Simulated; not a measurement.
Which input was changed? Model: sublimation growth of silicon carbide: vapour species, transport through an inert gas, growth rate and heat balance. Computed by a small Python program. Command: `OMP_NUM_THREADS=1 python calculate.py 3120829 3120830 out.jsonl pvt which`. One thread of a shared host (Intel(R) Xeon(R) Processor @ 2.30GHz), about 0.04 s of CPU time with the checks.

One-dimensional transport from source to seed; both surfaces are in equilibrium with SiC and carbon. Silicon is in excess in the vapour, so the carbon flux sets the growth. Molar volume of SiC 12.47 cm^3/mol; masses 28.09, 68.18 and 52.11 g/mol for Si, Si2C and SiC2.

Inputs (values chosen for the exercise, of the order of those over SiC in contact with graphite):

| quantity | value | unit |
|---|---|---|
| A(Si) | 12.79 | - |
| B(Si) | 27550 | K |
| A(Si2C) | 14.95 | - |
| B(Si2C) | 34210 | K |
| A(SiC2) | 15.13 | - |
| B(SiC2) | 34090 | K |
| seed temperature T | 2440 | K |
| source less seed temperature | 60 | K |
| gap L | 3.3 | cm |
| inert gas pressure p | 830 | Pa |
| diffusivity at 273 K and 1e5 Pa | 0.16 | cm^2/s |
| temperature exponent of D | 1.62 | - |
| sticking coefficient alpha | 0.27 | - |
| thermal conductivity of the crystal | 0.15 | W/(cm K) |
| heat released per mole of SiC | 564 | kJ/mol |
| boule length | 2.4 | cm |

Constants: k_B = 1.380649e-23 J/K; u = 1.6605390666e-27 kg; N_A = 6.02214076e+23 1/mol.

Method:
- log10(p_i/Pa) = A_i - B_i/T.
- Si/C = (p_Si + 2 p_Si2C + p_SiC2)/(p_Si2C + 2 p_SiC2); the carbon carried is p_Si2C + 2 p_SiC2.
- D = D0 (T_m/273)^n (1e5/p) at the mean temperature T_m. Flux of species i: J_i = (p_source - p_seed)/(R_d + R_i), R_d = k_B T_m L/D, R_i = 2 sqrt(2 pi m_i k_B T_m)/alpha for the two surfaces. Growth rate = (J_Si2C + 2 J_SiC2) V_m/N_A.
- Excess silicon = (J_Si + 2 J_Si2C + J_SiC2)/(J_Si2C + 2 J_SiC2) - 1.
- The heat of growth q = rate x heat/V_m must flow back through the boule and raises its face by q h/k. With the back of the boule held at T, the face sits at T + x where x = q(T + x, dT - x) h/k; other heat flows are left out.

Task: One of these inputs alone was changed, within the range given: seed temperature T (2100 to 2700); diffusivity at 273 K and 1e5 Pa (0.08 to 0.32); thermal conductivity of the crystal (0.075 to 0.3); boule length (1.2 to 4.8). Which one, and to what value?

Results:

| run | rate with self-heating (mm/h) | R_d/R_i for SiC2 | Si/C in the vapour at the seed |
|---|---|---|---|
| before | 0.1776224 | 16.32809 | 1.687027 |
| after | 0.2364039 | 11.82124 | 1.687027 |

Result:

Each candidate set to reproduce rate with self-heating, and what it then gives:

| candidate | range searched | value needed | R_d/R_i for SiC2 | Si/C in the vapour at the seed |
|---|---|---|---|---|
| seed temperature T (K) | 2100 to 2700 | 2465 | 16.146 | 1.6362 |
| diffusivity at 273 K and 1e5 Pa (cm^2/s) | 0.08 to 0.32 | 0.2210 | 11.821 | 1.6870 |
| thermal conductivity of the crystal (W/(cm K)) | 0.075 to 0.3 | out of reach | - | - |
| boule length (cm) | 1.2 to 4.8 | out of reach | - | - |

Only diffusivity at 273 K and 1e5 Pa fits every result: it went from 0.16 to 0.221 cm^2/s. The next best candidate, seed temperature T, misses one result by 37 %.
